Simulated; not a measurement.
Inside a calculation. Model: low-temperature mobility of a two-dimensional electron gas with static screening. Computed by a small Python program that keeps every step. Command: `OMP_NUM_THREADS=1 python calculate.py 3017947 3017948 out.jsonl twodeg walk`. One thread of a shared host (Intel(R) Xeon(R) Processor @ 2.30GHz), about 0.01 s of CPU time with the checks. Intermediate numbers are printed to about 6 digits and carried at full precision; extremes and crossings named in words are read from the listed rows.

One subband is filled, the gas is degenerate and scatters at the Fermi circle; one permittivity serves on both sides of the interface. All formulas are in SI units, masses times m_0. Piezoelectric and polar phonons are left out, and n_s is taken as set by a gate, independent of N_i.

Inputs (values chosen for the exercise, modelled on a GaN heterojunction):
```
quantity                                        value    unit
in-plane mass m                                 0.199     m_0
mass across the layer m_z                       0.201     m_0
permittivity eps                                 9.64       -
valley degeneracy g_v                               1       -
sheet density n_s                             2.1e+12  1/cm^2
depletion charge N_d                          8.6e+10  1/cm^2
roughness height Delta                           0.79      nm
correlation length Lambda                         1.3      nm
remote charge density N_i                     3.2e+10  1/cm^2
distance d of the charges from the interface       42      nm
density rho                                      6150  kg/m^3
sound velocity v_l                               7830     m/s
deformation potential D_A                         8.7      eV
temperature T                                      40       K
```

Wave function: ideal sheet. Roughness spectrum: exponential.

Constants: m_0 = 9.1093837015e-31 kg; e = 1.602176634e-19 C; eps_0 = 8.8541878128e-12 F/m; hbar = 1.054571817e-34 J s; k_B = 1.380649e-23 J/K.

## Fermi circle, screening and layer thickness

k_F = sqrt(2 pi n_s/g_v); E_F = hbar^2 k_F^2/(2 m); q_TF = g_v m e^2/(2 pi eps eps_0 hbar^2); Fang-Howard parameter b = [12 m_z e^2 (N_d + 11 n_s/32)/(eps eps_0 hbar^2)]^(1/3), mean depth 3/b; effective field F = e (N_d + n_s/2)/(eps eps_0).

k_F = 0.363245 1/nm

E_F = 25.2621 meV

q_TF = 0.780198 1/nm

b = 0.782981 1/nm

mean depth = 3.83151 nm

effective field F = 0.213237 MV/cm

q_TF/(2 k_F) = 1.07: screening is strong for back-scattering.

## The integrands at a few angles

Form factors of a sheet of zero thickness: G(q) = 1, P(q) = exp(-q d). Dielectric function eps(q) = 1 + q_TF G(q)/q, with q = 2 k_F sin(theta/2). Roughness: <|U|^2> = (e F)^2 S(q), S = pi Delta^2 Lambda^2/(1 + q^2 Lambda^2/2)^(3/2). Remote charges: <|U|^2> = N_i [e^2 P(q)/(2 eps eps_0 q)]^2. The last two columns are (m/(pi hbar^3)) <|U|^2>/eps(q)^2.

Integrands (1e9/(s rad)):
```
theta (degrees)  q (1/nm)  G   eps(q)  roughness  remote charges
5                0.031689  1  25.6204      2.895     3.77062e+01
15               0.094826  1   9.2277     22.095     1.61467e-01
30               0.188029  1   5.1493     68.663     5.24852e-05
60               0.363245  1   3.1479    163.874     1.52606e-11
90               0.513706  1   2.5188    221.764     3.86606e-17
135              0.671189  1   2.1624    250.836     5.52590e-23
180              0.726490  1   2.0739    254.431     4.92618e-25
```

## Interface roughness

1/tau_t = (m/(pi hbar^3)) int_0^pi (1 - cos theta) <|U|^2>/eps(q)^2 dtheta; the quantum rate 1/tau_q drops the factor (1 - cos theta); 200 Gauss-Legendre points in s with theta = pi s^2, s from 0 to 1; mu = e tau_t/m.

tau_t, roughness = 1.35572 ps

tau_q, roughness = 1.76652 ps

roughness mobility = 11982.3 cm^2/(V s)

tau_t/tau_q, roughness = 0.767455

k_F Lambda = 0.47: the roughness is short against the Fermi wavelength and scatters through large angles.

## Remote charges

The formulas are those given above.

tau_t, charges = 52943.5 ps

tau_q, charges = 53.7285 ps

remote-charge mobility = 4.67930e+08 cm^2/(V s)

tau_t/tau_q, charges = 985.389

With D = d = 42.0 nm, k_F D = 15.26 and q_TF D = 32.77. When both are large, only small angles survive the factor exp(-2 q D) and tau_t/tau_q tends to (2 k_F D)^2, here 931, close to the computed ratio.

## Acoustic phonons

Unscreened deformation potential in equipartition: 1/tau = m D_A^2 k_B T I/(rho v_l^2 hbar^3), I = int |psi|^4 dz = 3 b/16 for the Fang-Howard function (used for both wave-function options); mu = e tau/m. Bloch-Grueneisen temperature T_BG = 2 hbar v_l k_F/k_B.

acoustic mobility = 136867 cm^2/(V s)

T_BG = 43.4494 K

Caution: T is below the Bloch-Grueneisen temperature T_BG, so equipartition fails: the acoustic mobility is only a lower bound and the acoustic share of 1/mu is overstated.

## All together

At the Fermi circle the rates add, so 1/mu is the sum; sheet resistance 1/(n_s e mu); mean free path hbar k_F mu/e; the quantum time adds the rates 1/tau_q, with the isotropic acoustic rate e/(m mu).

Mobilities:
```
process           mu (cm^2/(V s))  share of 1/mu (%)
roughness                 11982.3            91.9479
remote charges        4.67930e+08         0.00235451
acoustic phonons           136867            8.04975
```

mobility mu = 11017.4 cm^2/(V s)

sheet resistance = 269.767 ohm

mean free path = 263.419 nm

Dingle ratio tau_t/tau_q = 0.809357

The largest single share of 1/mu (92 %) belongs to roughness: the field presses the gas against the interface, and the rate goes as F^2. The Dingle ratio of 0.809 marks mostly large-angle scattering.

Checks made by the program: angular integral against adaptive quadrature (relative difference below 1e-10).
